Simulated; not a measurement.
# p-channel MOS with a buried SiGe layer: buried and surface channels, step by step

Computed by a small program: `OMP_NUM_THREADS=1 python calculate.py 2042207 2042208 out.jsonl`, one thread of a shared Intel Xeon 2.30GHz, about 0.03 s for the whole run. Printed values are rounded.

Gate, insulator, undoped silicon cap (tc), undoped SiGe layer (tw), n-type body with full ionisation. One permittivity for all semiconductor layers. u is the upward band bending at the top of the SiGe layer, where the buried holes p2 sit as a sheet; the surface holes p1 sit at the insulator. Each sheet is one two-dimensional band: p = D Vt ln(1 + exp(eta)), D = m m0 q/(pi hbar^2). E0 = Eg - Vt ln(Nc/Nd) is the height of the Fermi level above the valence edge in the neutral body. Cox = eps0 eox/tox.

Inputs (values chosen for the exercise); band and dielectric values close to those of silicon: temperature T = 250 K; band gap Eg = 1.11 eV; relative permittivity eps_r = 11.5; conduction-band density of states at T Nc = 2.17e19 cm^-3; relative permittivity of the gate insulator (close to silicon dioxide) eox = 3.9; insulator thickness tox = 2.2 nm; donor density of the body below the channel Nd = 1.3e17 cm^-3; flat-band voltage Vfb = 0.37 V; germanium fraction of the buried layer x = 0.2; valence-band offset per unit of x kv = 0.75 eV; silicon cap thickness tc = 2.5 nm; thickness of the SiGe layer tw = 4.7 nm; density-of-states mass of holes at the surface m1 = 0.59 m0; density-of-states mass of holes in the SiGe m2 = 0.34 m0; hole mobility at the surface u1 = 98 cm^2/(V s); hole mobility in the SiGe u2 = 280 cm^2/(V s); quantisation energy, taken equal in both channels Eq = 0.05 eV; gate voltage Vg = -1.1 V.

Constants: q = 1.602176634e-19 C, kB = 1.380649e-23 J/K, hbar = 1.054571817e-34 J s, m0 = 9.1093837015e-31 kg, Vt = kB T/q, eps0 = 8.8541878128e-14 F/cm where lengths are in cm. Results are converted to the units shown.

Range of the model: Fixed quantisation energies and sheet charges are rough: real levels rise with the field, and thin caps let the two channels merge.

## Starting value

u = 0.96 V.

u at the start = 0.96 V

## Iteration 1: new u

Depletion below the SiGe: u - Vt = q Nd W^2/(2 eps0 eps_r) + q Nd W tw/(eps0 eps_r); N_dep = Nd W; eta2 = (u + kv x - Eq - E0)/Vt; us = u + q (N_dep + p2) tc/(eps0 eps_r); eta1 = (us - Eq - E0)/Vt; Vg = Vfb - us - q (N_dep + p1 + p2)/Cox. Newton step u(new) = u - (Vg(u) - Vg)/s, s = dVg/du by central differences over 1e-6 V.

W = 91.20487 nm
N_dep = 1.185663e12 cm^-2
p2 = 8.738267e12 cm^-2
us = 1.350380 V
p1 = 7.409342e13 cm^-2
Vg(u) = -9.556458 V
s = -178.3095
u after iteration 1 = 0.9125743 V

## Iteration 2: new u

As before.

W = 88.75611 nm
N_dep = 1.153829e12 cm^-2
p2 = 3.165038e12 cm^-2
us = 1.082467 V
p1 = 9.114631e12 cm^-2
Vg(u) = -2.083692 V
s = -109.5508
u after iteration 2 = 0.9035950 V

## Iteration 3: new u

As before.

W = 88.28522 nm
N_dep = 1.147708e12 cm^-2
p2 = 2.405987e12 cm^-2
us = 1.043387 V
p1 = 2.953825e12 cm^-2
Vg(u) = -1.337643 V
s = -55.70975
u after iteration 3 = 0.8993292 V

## Course of the iteration

Stop when the step is below 1e-10 V, or after 40 iterations.

Course of the iteration:

| iteration | u before the step (V) | step (V) |
|---|---|---|
| 1 | 0.96 | -0.0474 |
| 2 | 0.9125743 | -8.98e-3 |
| 3 | 0.9035950 | -4.27e-3 |
| 4 | 0.8993292 | -1.31e-3 |
| 5 | 0.8980213 | -1.02e-4 |
| 6 | 0.8979196 | -5.56e-7 |
| 7 | 0.8979191 | -1.65e-11 |

Converged in 7 iterations.

## Hole sheets and mean mobility

converged u = 0.8979191 V

Depletion below the SiGe: u - Vt = q Nd W^2/(2 eps0 eps_r) + q Nd W tw/(eps0 eps_r); N_dep = Nd W; eta2 = (u + kv x - Eq - E0)/Vt; us = u + q (N_dep + p2) tc/(eps0 eps_r); eta1 = (us - Eq - E0)/Vt; Vg = Vfb - us - q (N_dep + p1 + p2)/Cox. Share p2/(p1 + p2); mean mobility (u1 p1 + u2 p2)/(p1 + p2); field in the cap q (N_dep + p2)/(eps0 eps_r).

p2 = 1.993524e12 cm^-2
p1 = 1.258109e12 cm^-2
share in the SiGe = 61.30840 %
mean mobility = 209.5813 cm^2/(V s)
field in the cap = 0.4936581 MV/cm
drop across the cap = 0.1234145 V

The drop across the cap is 0.823 of the offset kv x = 0.150 eV, so the surface is the shallower well for holes.
